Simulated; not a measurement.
Changing the depletion charge N_d: low-temperature mobility of a two-dimensional electron gas with static screening. Computed by a small Python program. Command: `OMP_NUM_THREADS=1 python calculate.py 3014922 3014923 out.jsonl twodeg sweep`. One thread of a shared host (Intel(R) Xeon(R) Processor @ 2.30GHz), about 0.04 s of CPU time with the checks.

One subband is filled, the gas is degenerate and scatters at the Fermi circle; one permittivity serves on both sides of the interface. All formulas are in SI units, masses times m_0. Piezoelectric and polar phonons are left out, and n_s is taken as set by a gate, independent of N_i.

Inputs (values chosen for the exercise, modelled on a GaN heterojunction): in-plane mass m = 0.205 m_0; mass across the layer m_z = 0.203 m_0; permittivity eps = 9.57; valley degeneracy g_v = 1; sheet density n_s = 3.3e+12 1/cm^2; roughness height Delta = 0.21 nm; correlation length Lambda = 2.6 nm; remote charge density N_i = 6.7e+10 1/cm^2; distance d of the charges from the interface = 4.5 nm; density rho = 6150 kg/m^3; sound velocity v_l = 7990 m/s; deformation potential D_A = 9.8 eV; temperature T = 40 K.

Wave function: ideal sheet. Roughness spectrum: Gaussian.

Constants: m_0 = 9.1093837015e-31 kg; e = 1.602176634e-19 C; eps_0 = 8.8541878128e-12 F/m; hbar = 1.054571817e-34 J s; k_B = 1.380649e-23 J/K.

Method:
- k_F = sqrt(2 pi n_s/g_v); E_F = hbar^2 k_F^2/(2 m); q_TF = g_v m e^2/(2 pi eps eps_0 hbar^2); Fang-Howard parameter b = [12 m_z e^2 (N_d + 11 n_s/32)/(eps eps_0 hbar^2)]^(1/3), mean depth 3/b; effective field F = e (N_d + n_s/2)/(eps eps_0).
- Form factors of a sheet of zero thickness: G(q) = 1, P(q) = exp(-q d). Dielectric function eps(q) = 1 + q_TF G(q)/q, with q = 2 k_F sin(theta/2).
- Roughness: <|U|^2> = (e F)^2 S(q), S = pi Delta^2 Lambda^2 exp(-q^2 Lambda^2/4).
- 1/tau_t = (m/(pi hbar^3)) int_0^pi (1 - cos theta) <|U|^2>/eps(q)^2 dtheta; the quantum rate 1/tau_q drops the factor (1 - cos theta); 200 Gauss-Legendre points in s with theta = pi s^2, s from 0 to 1; mu = e tau_t/m.
- Remote charges: <|U|^2> = N_i [e^2 P(q)/(2 eps eps_0 q)]^2.
- Unscreened deformation potential in equipartition: 1/tau = m D_A^2 k_B T I/(rho v_l^2 hbar^3), I = int |psi|^4 dz = 3 b/16 for the Fang-Howard function (used for both wave-function options); mu = e tau/m. Bloch-Grueneisen temperature T_BG = 2 hbar v_l k_F/k_B.
- At the Fermi circle the rates add, so 1/mu is the sum; sheet resistance 1/(n_s e mu); mean free path hbar k_F mu/e; the quantum time adds the rates 1/tau_q, with the isotropic acoustic rate e/(m mu).

One run for each value; columns: (1) depletion charge N_d (1/cm^2); (2) roughness mobility (cm^2/(V s)); (3) mean depth (nm); (4) acoustic mobility (cm^2/(V s)); (5) effective field F (MV/cm); (6) mobility mu (cm^2/(V s)); (7) remote-charge mobility (cm^2/(V s)):
```
(1)         (2)     (3)    (4)      (5)    (6)         (7)
1.00e+10  28279  3.3921  93704  0.31388  21179  8.4574e+05
2.30e+10  27841  3.3794  93352  0.31633  20915  8.4574e+05
5.10e+10  26932  3.3526  92611  0.32163  20362  8.4574e+05
1.20e+11  24873  3.2899  90880  0.33467  19088  8.4574e+05
2.60e+11  21361  3.1759  87731  0.36115  16836  8.4574e+05
5.90e+11  15531  2.9588  81734  0.42354  12852  8.4574e+05
1.30e+12   8954  2.6376  72859  0.55779   7900  8.4574e+05
3.00e+12   3604  2.2107  61067  0.87923   3389  8.4574e+05
```

Over the rows, roughness mobility (cm^2/(V s)) falls from 28300 to 3600 (exponent d ln y / d ln x -0.019 between the first rows and -1.1 between the last); mean depth (nm) falls from 3.39 to 2.21 (exponent d ln y / d ln x -0.0045 between the first rows and -0.21 between the last); acoustic mobility (cm^2/(V s)) falls from 93700 to 61100 (exponent d ln y / d ln x -0.0045 between the first rows and -0.21 between the last). Depletion charge adds to the field in full, the gas itself by half; it thins the layer, which raises int |psi|^4 dz and with it the phonon rate.

Caution (all rows): T is below the Bloch-Grueneisen temperature T_BG, so equipartition fails: the acoustic mobility is only a lower bound and the acoustic share of 1/mu is overstated.
